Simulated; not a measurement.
Sublimation growth of silicon carbide: vapour species, transport through an inert gas, growth rate and heat balance. Inputs raised by 10 %, one at a time. Computed by a small Python program. Command: `OMP_NUM_THREADS=1 python calculate.py 3121552 3121553 out.jsonl pvt sens`. One thread of a shared host (Intel(R) Xeon(R) Processor @ 2.30GHz), about 0.01 s of CPU time with the checks.

One-dimensional transport from source to seed; both surfaces are in equilibrium with SiC and carbon. Silicon is in excess in the vapour, so the carbon flux sets the growth. Molar volume of SiC 12.47 cm^3/mol; masses 28.09, 68.18 and 52.11 g/mol for Si, Si2C and SiC2.

Inputs (values chosen for the exercise, of the order of those over SiC in contact with graphite):

| quantity | value | unit |
|---|---|---|
| A(Si) | 12.79 | - |
| B(Si) | 27520 | K |
| A(Si2C) | 14.95 | - |
| B(Si2C) | 34210 | K |
| A(SiC2) | 15.09 | - |
| B(SiC2) | 34110 | K |
| seed temperature T | 2330 | K |
| source less seed temperature | 76 | K |
| gap L | 5.8 | cm |
| inert gas pressure p | 7300 | Pa |
| diffusivity at 273 K and 1e5 Pa | 0.083 | cm^2/s |
| temperature exponent of D | 1.78 | - |
| sticking coefficient alpha | 1 | - |
| thermal conductivity of the crystal | 0.22 | W/(cm K) |
| heat released per mole of SiC | 620 | kJ/mol |
| boule length | 3.9 | cm |

Constants: k_B = 1.380649e-23 J/K; u = 1.6605390666e-27 kg; N_A = 6.02214076e+23 1/mol.

Method:
- log10(p_i/Pa) = A_i - B_i/T.
- Si/C = (p_Si + 2 p_Si2C + p_SiC2)/(p_Si2C + 2 p_SiC2); the carbon carried is p_Si2C + 2 p_SiC2.
- D = D0 (T_m/273)^n (1e5/p) at the mean temperature T_m. Flux of species i: J_i = (p_source - p_seed)/(R_d + R_i), R_d = k_B T_m L/D, R_i = 2 sqrt(2 pi m_i k_B T_m)/alpha for the two surfaces. Growth rate = (J_Si2C + 2 J_SiC2) V_m/N_A.
- Excess silicon = (J_Si + 2 J_Si2C + J_SiC2)/(J_Si2C + 2 J_SiC2) - 1.
- The heat of growth q = rate x heat/V_m must flow back through the boule and raises its face by q h/k. With the back of the boule held at T, the face sits at T + x where x = q(T + x, dT - x) h/k; other heat flows are left out.

Runs:

| input moved | from | to | growth rate (mm/h) | rate with self-heating (mm/h) | Si/C in the vapour at the seed | excess silicon per SiC grown |
|---|---|---|---|---|---|---|
| base run | - | - | 0.00298 | 0.00298 | 2.141 | 0.7811 |
| seed temperature T (K) | 2330 | 2563 | 0.05131 | 0.05077 | 1.575 | 0.3877 |
| gap L (cm) | 5.8 | 6.38 | 0.00271 | 0.00271 | 2.141 | 0.7811 |
| inert gas pressure p (Pa) | 7300 | 8030 | 0.00271 | 0.00271 | 2.141 | 0.7811 |
| diffusivity at 273 K and 1e5 Pa (cm^2/s) | 0.083 | 0.0913 | 0.00328 | 0.00327 | 2.141 | 0.7812 |
| thermal conductivity of the crystal (W/(cm K)) | 0.22 | 0.242 | 0.00298 | 0.00298 | 2.141 | 0.7811 |
| boule length (cm) | 3.9 | 4.29 | 0.00298 | 0.00298 | 2.141 | 0.7811 |

Exponents ln(y'/y) / ln(x'/x):

| input | growth rate | rate with self-heating | Si/C in the vapour at the seed | excess silicon per SiC grown |
|---|---|---|---|---|
| seed temperature T | 29.863 | 29.759 | -3.226 | -7.349 |
| gap L | -0.999 | -0.999 | 0.000 | 0.000 |
| inert gas pressure p | -0.999 | -0.999 | 0.000 | 0.000 |
| diffusivity at 273 K and 1e5 Pa | 0.999 | 0.999 | 0.000 | 0.000 |
| thermal conductivity of the crystal | 0.000 | 0.001 | 0.000 | 0.000 |
| boule length | 0.000 | -0.001 | 0.000 | 0.000 |

Which inputs matter most for each result?

Among the inputs moved here: growth rate answers most in size to seed temperature T (exponent +29.863), next to gap L (-0.999); its exponent is below 0.0005 for thermal conductivity of the crystal, boule length. Its exponent -0.999 in gap L: diffusion through the gas. Its exponent -0.999 in inert gas pressure p: diffusion through the gas. Rate with self-heating answers most in size to seed temperature T (exponent +29.759), next to gap L (-0.999). Si/C in the vapour at the seed answers most in size to seed temperature T (exponent -3.226); its exponent is below 0.0005 for gap L, inert gas pressure p, diffusivity at 273 K and 1e5 Pa, thermal conductivity of the crystal, boule length. Excess silicon per SiC grown answers most in size to seed temperature T (exponent -7.349); its exponent is below 0.0005 for gap L, inert gas pressure p, diffusivity at 273 K and 1e5 Pa, thermal conductivity of the crystal, boule length.
